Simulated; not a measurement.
Gas equilibrium in the Si-H-Cl system over solid silicon: deposition, etching and selectivity. From Si/Cl in equilibrium back to source per H2 in the feed y_s. Computed by a small Python program. Command: `OMP_NUM_THREADS=1 python calculate.py 3009241 3009242 out.jsonl sicl inv`. One thread of a shared host (Intel(R) Xeon(R) Processor @ 2.30GHz), about 0.6 s of CPU time with the checks.

Ideal gas over pure silicon; species H2, HCl, SiCl4, SiHCl3, SiH2Cl2, SiCl2; Cl2 and SiH4 are negligible. Pressures in bar.

Inputs (values chosen for the exercise, modelled on the Si-H-Cl system):
```
quantity                     value  unit
temperature T                 1110     K
pressure p                     0.1   bar
HCl per H2 in the feed y_h  0.0023     -
start: log10 p(HCl)/bar         -3     -
largest number of steps         60     -
```

Silicon source: SiCl4.

dH of formation from Si, H2, Cl2 (kJ/mol): HCl -94.39, SiCl4 -662.1, SiHCl3 -500.2, SiH2Cl2 -323.6, SiCl2 -170.3

dS of formation (J/(mol K)): HCl 6.17, SiCl4 -129, SiHCl3 -105, SiH2Cl2 -90.5, SiCl2 36.7

Constants: R = 8.314462618 J/(mol K).

Method:
- Per H2: Cl = 4 y_s + y_h, H = 2 + y_h, Si = y_s. Cl/H is conserved; Si/Cl is not.
- K_i = exp[-(dH_i - T dS_i)/(R T)]. Eliminating Cl2 with HCl, a species SiH_a Cl_c has p = K_i K_HCl^(-c) p(HCl)^c p(H2)^((a - c)/2) =: Q_i p(HCl)^c p(H2)^((a - c)/2).
- Two unknowns: for a trial p(HCl), p(H2) follows from the sum of pressures = p; the residual is r = log10[(sum c p)/(2 p(H2) + sum a p)] - log10(Cl/H), the sums running over all species with c chlorine and a hydrogen atoms, HCl included.
- Newton steps in log10 p(HCl) with a backward difference of 1e-6; where no p(H2) fits (a dash) the trial is lowered by 0.5 and later steps stay below it, by halving; the larger root for p(H2) is taken; stop at |r| < 1e-10.
- (Si/Cl) in equilibrium = sum of silicon species/(sum c p). Yield = 1 - (Si/Cl)eq/(Si/Cl)feed: positive for deposition, negative for etching. The feed is at the boundary when y_s/(Cl per H2) equals the equilibrium ratio.

Task: A run gave the result below. Find the source per H2 in the feed y_s, known to lie between 0.11 and 0.35.

Si/Cl in equilibrium = 0.2591903

Result:

Each step takes the trial c = (a f_b - b f_a)/(f_b - f_a), f being the result less the target and a, b, c the logarithms of the listed values; c replaces end b, the old b replaces a if the sign of f changed, and otherwise f_a is halved.

Scan of the range:
```
source per H2 in the feed y_s  Si/Cl in equilibrium
0.110                                      0.255381
0.133                                      0.257148
0.162                                      0.258596
0.196                                      0.259666
0.238                                      0.260469
0.289                                      0.261020
0.350                                      0.261352
```

False position (Illinois rule, in the logarithm of the input) inside the bracket:
```
step     end a     end b     trial  Si/Cl in equilibrium
1     0.162000  0.196000  0.180093              0.259227
2     0.162000  0.180093  0.177999              0.259162
3     0.180093  0.177999  0.178903              0.259190
4     0.177999  0.178903  0.178899              0.259190
5     0.177999  0.178899  0.178899              0.259190
6     0.178899  0.178899  0.178899              0.259190
```

Si/Cl in equilibrium rises at every point of a 13-point scan of the range (every second point is shown), so one value fits; it is bracketed by 0.162 and 0.196. Answer: source per H2 in the feed y_s = 0.1789.

Caution: at this temperature surface kinetics limit the rate, and the equilibrium yield only bounds the size of the real one.
